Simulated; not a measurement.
Worked calculation: Ellingham lines: oxide stability, oxygen pressures, gas ratios and reactions at interfaces. Computed by a small Python program that keeps every step. Command: `OMP_NUM_THREADS=1 python calculate.py 3003761 3003762 out.jsonl elling walk`. One thread of a shared host (Intel(R) Xeon(R) Processor @ 2.30GHz), about 0.01 s of CPU time with the checks. Intermediate numbers are printed to about 6 digits and carried at full precision; extremes and crossings named in words are read from the listed rows.

dG = dH - T dS with constant dH and dS, pure solids at unit activity unless said otherwise, pressures in bar. The gas reaction is 2 H2 + O2 -> 2 H2O. Melting, changes of phase, lower oxides and carbides, which would bend or add lines, are left out.

Inputs (values chosen for the exercise, modelled on MgO (oxide 1) and SiO2 (oxide 2)):
```
quantity                                      value       unit
dH of oxide 1                                 -1209  kJ/mol O2
dS of oxide 1                                  -220  J/(mol K)
dH of oxide 2                                -902.5  kJ/mol O2
dS of oxide 2                                  -175  J/(mol K)
dH of the gas reaction                         -492  kJ/mol O2
dS of the gas reaction                         -110  J/(mol K)
metal atoms per O2 in oxide 1, n                  2          -
activity of metal 1 in an alloy                0.31          -
temperature T                                   875          K
gas ratio supplied, reducing over oxidising    1100          -
dH of 2 C + O2 -> 2 CO                         -223  kJ/mol O2
dS of 2 C + O2 -> 2 CO                          175  J/(mol K)
```

Reactions per mole of O2: 2 Mg + O2 -> oxide 1; Si + O2 -> oxide 2. Gas buffer: H2/H2O.

Constants: R = 8.314462618 J/(mol K).

## Free energies and dissociation pressures

dG = dH - T dS; metal and oxide coexist at log10 p(O2) = dG/(R T ln 10).

dG of oxide 1 = -1016.5 kJ/mol O2

dG of oxide 2 = -749.375 kJ/mol O2

log10 p(O2) of oxide 1 = -60.6805

log10 p(O2) of oxide 2 = -44.7344

Oxide 1 lies lower, so its metal takes oxygen from the other oxide. Such pressures are far below any vacuum and are set only by buffers.

## Displacement at an interface

Metal 2 + oxide 1 -> metal 1 + oxide 2 has dG_x = dG_2 - dG_1 per mole of O2 moved. With metal 1 dissolved at activity a the reaction gains n R T ln a; it is at equilibrium for log10 a* = -dG_x/(n R T ln 10). The lines cross at T_x = (dH_2 - dH_1)/(dS_2 - dS_1).

dG_x, pure metals = 267.125 kJ/mol O2

dG_x at the activity a = 250.084 kJ/mol O2

log10 a* = -7.97309

Crossing temperature T_x: none between 300 and 2500 K

Oxide 1 is stable against metal 2, which can dissolve metal 1 only up to the activity 10^-8.0. Compounds of the two metals and mixed oxides are left out and can change the verdict.

## The gas buffer

log10 p(O2) of the gas = dG_gas/(R T ln 10) - 2 log10(ratio); an oxide is in equilibrium with the ratio log10 r* = (dG_gas - dG_oxide)/(2 R T ln 10).

dG of the gas reaction = -395.75 kJ/mol O2

log10 p(O2) of the gas = -29.7073

log10 r* of oxide 1 = 18.5280

log10 r* of oxide 2 = 10.5549

The gas oxidises both metals. The window for selective oxidation is 7.97 decades of the ratio wide.

## Temperature at which the supplied gas reduces oxide 1; reduction by carbon

With r* the gas ratio in equilibrium with oxide 1 (a higher ratio reduces it), r* = ratio at T_r = (dH_gas - dH_1)/(dS_gas - dS_1 + 2 R ln ratio), given only if between 300 and 2500 K. Carbon reduces oxide 1 at 1 bar of CO above T_C = (dH_C - dH_1)/(dS_C - dS_1); log10 p(CO) at T = (dG_1 - dG_C)/(2 R T ln 10).

T_r: none between 300 and 2500 K

T_C = 2496.20 K

log10 p(CO) = -19.1138

The CO line falls with T because the reaction makes gas, while oxide lines rise, so they cross. Pumping CO down to 1e-6 bar lowers T_C to 1578 K. Caution: T_C lies far above the range where constant dH and dS hold.

## The diagram

dG = dH - T dS for each reaction; the gas line is dG_gas - 2 R T ln(ratio), that is R T ln p(O2) of the supplied gas; the ratio in equilibrium with an oxide is log10 r* = (dG_gas - dG_oxide)/(2 R T ln 10).

Lines (kJ/mol O2):
```
T (K)  oxide 1  oxide 2  supplied gas  log10 r* 1  log10 r* 2
500      -1099  -815.00      -495.227     34.5787     19.7443
650      -1066  -788.75      -496.195     25.9360     14.7962
800      -1033  -762.50      -497.163     20.5343     11.7036
950      -1000  -736.25      -498.131     16.8385      9.5876
1100      -967  -710.00      -499.099     14.1506      8.0487
1250      -934  -683.75      -500.067     12.1078      6.8792
1400      -901  -657.50      -501.035     10.5027      5.9602
1600      -857  -622.50      -502.326      8.8307      5.0030
```

Oxide 1 is stable in the supplied gas at all these T. Oxide 2 is stable in the supplied gas at all these T. The gap of log10 r* between the oxides goes from 14.8 to 3.8 decades: it is the difference in dG over 2 R T ln 10.

Checks made by the program: the equilibrium ratio against the equilibrium constant of the reduction (relative difference below 1e-10).
